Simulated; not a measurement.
MOS capacitor with interface traps: C-V stretch-out, conductance peak and subthreshold swing. From peak frequency back to capture cross-section sigma. Computed by a small Python program. Command: `OMP_NUM_THREADS=1 python calculate.py 3002714 3002715 out.jsonl mostraps inv`. One thread of a shared host (Intel(R) Xeon(R) Processor @ 2.30GHz), about 0.02 s of CPU time with the checks.

Energies at the interface are counted from the valence band. psi > 0 means bending towards depletion, so the surface potential is -psi. Boltzmann statistics, full ionisation, no quantum confinement. Traps are neutral when filled up to E_n, with a sharp (zero-temperature) occupation.

Inputs (values chosen for the exercise, modelled on GaN, with an insulator like Si3N4): gap E_g = 3.43 eV; electron mass m_e = 0.197 m_0; valleys M_c = 1; hole mass m_h = 1.44 m_0; dielectric constant eps_s = 9.59; doping N = 6.5e+16 cm^-3; insulator constant eps_ox = 7.47; insulator thickness t_ox = 6.9 nm; work-function difference phi_ms = 0.65 V; fixed charge N_f = 1.3e+10 cm^-2; trap density D_0 = 1e+11 cm^-2 eV^-1; neutrality level E_n = 2.03 eV; band bending towards depletion psi = 0.51 V; temperature T = 350 K.

Substrate: n-type. Trap spectrum: flat.

Constants: m_0 = 9.1093837015e-31 kg; k_B = 1.380649e-23 J/K; h = 6.62607015e-34 J s; k_B = 8.617333262e-05 eV/K; eps_0 = 8.8541878128e-12 F/m; e = 1.602176634e-19 C.

Method:
- N_c = 2 M_c (2 pi m_e k_B T/h^2)^(3/2) and N_v = 2 (2 pi m_h k_B T/h^2)^(3/2), masses in units of m_0.
- n_i = sqrt(N_c N_v) exp(-E_g/2 k_B T); E_F = E_g - k_B T ln(N_c/N); phi_B = (k_B T/e) ln(N/n_i); L_D = sqrt(eps_s eps_0 k_B T/(e^2 N)); C_ox = eps_ox eps_0/t_ox.
- With u = psi/k_B T and r = (n_i/N)^2: F = sqrt(exp(-u) + u - 1 + r (exp(u) - u - 1)); Q_s = +sign(u) sqrt(2) eps_s eps_0 (k_B T/e) F/L_D; C_s = (eps_s eps_0/(sqrt(2) L_D)) |1 - exp(-u) + r (exp(u) - 1)|/F; at high frequency, below strong inversion, the terms in r are dropped.
- D(E) = D_0.
- E_F at the interface is E_s = E_F - psi; Q_it = -e int from E_n to E_s of D(E) dE; C_it = e D(E_s) (per volt); V_G = phi_ms - psi - (Q_s + Q_it + e N_f)/C_ox.
- v = sqrt(3 k_B T/m) with the majority mass; surface density n_s = N exp(-psi/k_B T); tau = 1/(sigma v n_s); for a continuum of levels G_p/omega = C_it ln(1 + omega^2 tau^2)/(2 omega tau), which peaks at omega tau = 1.98, the frequency 1.98/(2 pi tau); potential fluctuations are left out.

Task: A run gave the result below. Find the capture cross-section sigma, known to lie between 1.3e-15 and 3.5e-15 cm^2.

peak frequency = 48.57741 Hz

Result:

Each step takes the trial c = (a f_b - b f_a)/(f_b - f_a), f being the result less the target and a, b, c the logarithms of the listed values; c replaces end b, the old b replaces a if the sign of f changed, and otherwise f_a is halved.

Scan of the range:
```
capture cross-section sigma (cm^2)  peak frequency (Hz)
1.30e-15                                        34.3024
1.53e-15                                        40.3712
1.81e-15                                        47.7594
2.13e-15                                        56.2031
2.52e-15                                        66.4938
2.97e-15                                        78.3677
3.50e-15                                        92.3525
```

False position (Illinois rule, in the logarithm of the input) inside the bracket:
```
step        end a        end b        trial  peak frequency (Hz)
1     1.81000e-15  2.13000e-15  1.83877e-15              48.5186
2     2.13000e-15  1.83877e-15  1.84084e-15              48.5732
3     2.13000e-15  1.84084e-15  1.84114e-15              48.5810
4     1.84084e-15  1.84114e-15  1.84100e-15              48.5774
5     1.84114e-15  1.84100e-15  1.84100e-15              48.5774
```

Peak frequency rises at every point of a 13-point scan of the range (every second point is shown), so one value fits; it is bracketed by 1.81e-15 and 2.13e-15. The scan shows a pure power law with exponent 1.000, so scaling from any one row also gives the answer directly. Answer: capture cross-section sigma = 1.841e-15 cm^2.

Caution: traps deeper than about 24 k_B T and minority carriers reach equilibrium slowly or not at all, so the charges here are limits for very slow sweeps.
